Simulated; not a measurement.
Worked calculation: thermodynamics of metal silicides: hull, first phase, silicon consumed, nucleation and stability against SiO2. Computed by a small Python program that keeps every step. Command: `OMP_NUM_THREADS=1 python calculate.py 3001932 3001933 out.jsonl silphase walk`. One thread of a shared host (Intel(R) Xeon(R) Processor @ 2.30GHz), about 0.01 s of CPU time with the checks. Intermediate numbers are printed to about 6 digits and carried at full precision; extremes and crossings named in words are read from the listed rows.

Entropies of formation of the solids are neglected, so heats stand for free energies. Si fractions: M5Si3 0.3750, MSi 0.5000, MSi2 0.6667.

Inputs (values chosen for the exercise, of the order of those of titanium silicides for heats and volumes only):
```
quantity                                      value          unit
heat of formation of M5Si3                      -72  kJ/mol atoms
heat of formation of MSi                      -63.6  kJ/mol atoms
heat of formation of MSi2                     -43.7  kJ/mol atoms
molar volume of M                             10.64      cm^3/mol
molar volume of Si                            12.06      cm^3/mol
Si fraction x_e at the lowest liquidus         0.28             -
metal thickness t                                12            nm
silicon available t_Si                           54            nm
change of interface energy gamma               0.19         J/m^2
temperature T                                   850             K
dG of SiO2 at 900 K per mole of O2             -750        kJ/mol
dG of the oxide of M at 900 K per mole of O2   -786        kJ/mol
```

Phases: M5Si3, MSi, MSi2.

volumes of the three phases per mole of M (cm^3/mol): 14.7  17.9  26.2

resistivities of the three phases (microohm cm): 55  23  16

Constants: e = 1.602176634e-19 C; k_B = 8.617333262e-05 eV/K.

## Which phases are stable

A phase is stable if it lies below every straight line between a phase on its left and one on its right (M and Si at zero). Distance = its heat less the lowest such line, negative for a stable phase.

distance to the lowest tie line (kJ/mol atoms): M5Si3 -24.3000, MSi -3.7286, MSi2 -1.3000

All three are stable.

## First phase

Effective heat of formation: at the interface the mixture has the Si fraction x_e; the limiting element scales the heat, H_eff = H x_e/x if x_e < x, H (1 - x_e)/(1 - x) otherwise. The rule names the most negative as the first phase; its restriction to congruently melting phases is left out here.

H_eff (kJ/mol atoms): M5Si3 -53.760, MSi -35.616, MSi2 -18.354

most negative H_eff = -53.76 kJ/mol atoms

The rule picks M5Si3, ahead of MSi by 18.1 kJ/mol. The rule is empirical and ignores nucleation barriers.

## Thickness, silicon consumed, volume change, sheet resistance

Per phase M_a Si_b, for ample silicon (not limited to t_Si): silicide thickness = t V/V_M; silicon consumed = t (b/a) V_Si/V_M; net volume change = V/(V_M + (b/a) V_Si) - 1; the top surface lies (silicide thickness - silicon consumed) above the old interface; sheet resistance = resistivity/thickness.

Films:
```
phase  thickness (nm)  Si consumed (nm)  volume change (%)  top above old interface (nm)  sheet resistance (ohm)
M5Si3         16.5789            8.1609           -17.7668                       8.41805                 33.1746
MSi           20.1880           13.6015           -21.1454                       6.58647                 11.3929
MSi2          29.5489           27.2030           -24.6260                       2.34586                  5.4148
```

silicon consumed by MSi = 13.6015 nm

sheet resistance of MSi = 11.3929 ohm

For a given sheet resistance the silicon consumed goes as resistivity x (b/a)/V: M5Si3 2.24, MSi 1.28, MSi2 1.22. It is least for MSi2, which matters on shallow junctions and thin silicon. All three reactions shrink the total volume.

## End state on a thin silicon layer

Overall Si fraction x0 = (t_Si/V_Si)/(t_Si/V_Si + t/V_M). In equilibrium the two stable phases that bracket x0 share the atoms by the lever rule.

overall Si fraction x0 = 0.798799

End state: MSi2 + Si

share of atoms in the Si-richer phase = 0.396396

## Nucleation of MSi2 from MSi and Si

Where free silicon remains, MSi + Si -> MSi2 gains dH = 3 H(MSi2) - 2 H(MSi) per mole of M; per volume dG = |dH|/V(MSi2); r* = 2 gamma/dG, W* = 16 pi gamma^3/(3 dG^2). For comparison the same with MSi forming from the elements, 2 |H(MSi)|/V(MSi).

dH of the reaction = -3.9 kJ/mol M

driving force = 0.148855 kJ/cm^3

critical radius = 2.55282 nm

barrier W* = 32.3722 eV

W*/(k_B T) = 441.958

barrier for MSi from the elements = 0.0142047 eV

The barrier is 2300 times that of MSi from the elements, since little energy is left to gain: homogeneous nucleation is out of reach, and only sites that cut the interface energy (grain boundaries, triple junctions) can start it.

## Metal on SiO2

Per mole of O2: M + SiO2 -> oxide of M + (1/b) M_a Si_b has dG = G(oxide of M) - G(SiO2) + ((a + b)/b) H for each silicide; without silicide the last term is absent.

dG without silicide = -36 kJ/mol O2

dG with silicide (kJ/mol O2): M5Si3 -228.00, MSi -163.20, MSi2 -101.55

lowest dG = -228 kJ/mol O2

The metal reduces SiO2 even without forming a silicide.

## First phase against the interface composition

The formulas are those given above.

H_eff (kJ/mol atoms):
```
x_e     M5Si3      MSi     MSi2  first phase
0.10  -19.200  -12.720   -6.555        M5Si3
0.20  -38.400  -25.440  -13.110        M5Si3
0.30  -57.600  -38.160  -19.665        M5Si3
0.36  -69.120  -45.792  -23.598        M5Si3
0.42  -66.816  -53.424  -27.531        M5Si3
0.48  -59.904  -61.056  -31.464          MSi
0.54  -52.992  -58.512  -35.397          MSi
0.60  -46.080  -50.880  -39.330          MSi
0.66  -39.168  -43.248  -43.263         MSi2
0.75  -28.800  -31.800  -32.775         MSi2
```

Each phase is a triangle with its apex at its own composition. In order of x_e the first phase is M5Si3, then MSi, then MSi2. On either side of all three the ranking is that of H/x (Si-poor) or H/(1 - x) (Si-rich).

Checks made by the program: conservation of silicon atoms (relative difference below 1e-10).
